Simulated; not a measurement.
Photoconductance decay in a wafer: bulk and surface recombination modes, and iron detection by pair splitting. Inputs raised by 5 %, one at a time. Computed by a small Python program. Command: `OMP_NUM_THREADS=1 python calculate.py 3110521 3110522 out.jsonl pcd sens`. One thread of a shared host (Intel(R) Xeon(R) Processor @ 2.30GHz), about 0.04 s of CPU time with the checks.

Both faces of the wafer have the same S; injection is low and all coefficients are constant. x runs from -W/2 to W/2.

Inputs (values chosen for the exercise, modelled on p-type silicon): thickness W = 300 micrometre; diffusivity D = 24 cm^2/s; bulk lifetime tau_b without iron = 1700 microsecond; surface recombination velocity S = 2.4 cm/s; iron density [Fe] = 2.6e+11 1/cm^3; electron cross section of Fe_i = 7.2e-15 cm^2; effective electron cross section of FeB = 5.5e-16 cm^2; thermal velocity v_th = 1.1e+07 cm/s; boron density N_A = 1.6e+15 1/cm^3; storage temperature T = 285 K.

Constants: k_B = 8.617333262e-05 eV/K.

Method:
- Even modes cos(a x) obey b tan b = S W/(2 D) with b = a W/2, odd modes sin(a x) obey -b cot b = S W/(2 D); each decays at the rate 1/tau_b + D a^2.
- tau_eff is the decay time of the first mode. The surface time is 1/(D a^2) of that mode; shortcuts for it are W/(2 S), W^2/(pi^2 D) and their sum, whose error is sum/surface time - 1.
- Low-injection rates add: 1/tau = 1/tau_eff + v_th sigma [Fe], with sigma of FeB before and of Fe_i after the pairs are split; [Fe] = C (1/tau_after - 1/tau_before), C = 1/(v_th (sigma_i - sigma_FeB)); a 1 % change needs about [Fe] = 0.01 C/tau_eff. The value for FeB is an effective one that includes re-emission from its level.
- Association time tau_a = 5.7e5 (T/N_A) exp(0.66 eV/(k_B T)) s with T in K and N_A in 1/cm^3 (an empirical form); the unpaired share is exp(-t/tau_a).

Runs; columns: (1) input moved; (2) from; (3) to; (4) tau_eff (microsecond); (5) lifetime after splitting (microsecond); (6) drop of the lifetime (%); (7) tau_a (min):
```
(1)                                                 (2)        (3)     (4)     (5)     (6)     (7)
base run                                              -          -  1336.6  46.860  89.123  793.44
thickness W (micrometre)                            300        315  1350.4  46.877  89.155  793.44
diffusivity D (cm^2/s)                               24       25.2  1336.6  46.860  89.123  793.44
bulk lifetime tau_b without iron (microsecond)     1700       1785  1388.6  46.922  89.240  793.44
surface recombination velocity S (cm/s)             2.4       2.52  1322.5  46.842  89.090  793.44
iron density [Fe] (1/cm^3)                      2.6e+11   2.73e+11  1336.6  44.703  89.272  793.44
electron cross section of Fe_i (cm^2)           7.2e-15   7.56e-15  1336.6  44.703  89.624  793.44
effective electron cross section of FeB (cm^2)  5.5e-16  5.775e-16  1336.6  46.860  88.755  793.44
```

Exponents ln(y'/y) / ln(x'/x):
```
input                                    tau_eff  lifetime after splitting  drop of the lifetime  tau_a
thickness W                                0.210                     0.007                 0.007      0
diffusivity D                              0.000                     0.000                 0.000      0
bulk lifetime tau_b without iron           0.782                     0.027                 0.027      0
surface recombination velocity S          -0.218                    -0.008                -0.008      0
iron density [Fe]                          0.000                    -0.966                 0.034      0
electron cross section of Fe_i             0.000                    -0.966                 0.115      0
effective electron cross section of FeB    0.000                     0.000                -0.085      0
```

Among the inputs moved here: tau_eff answers most in size to bulk lifetime tau_b without iron (exponent +0.782), next to surface recombination velocity S (-0.218); its exponent is below 0.0005 for diffusivity D, iron density [Fe], electron cross section of Fe_i, effective electron cross section of FeB. lifetime after splitting answers most in size to electron cross section of Fe_i (exponent -0.966), and about equally to iron density [Fe] (-0.966); its exponent is below 0.0005 for diffusivity D, effective electron cross section of FeB. drop of the lifetime answers most in size to electron cross section of Fe_i (exponent +0.115), next to effective electron cross section of FeB (-0.085); its exponent is below 0.0005 for diffusivity D. tau_a hardly depends on these (all exponents below 0.005).

Extremes, crossings and ranges named in words are read from the listed rows.
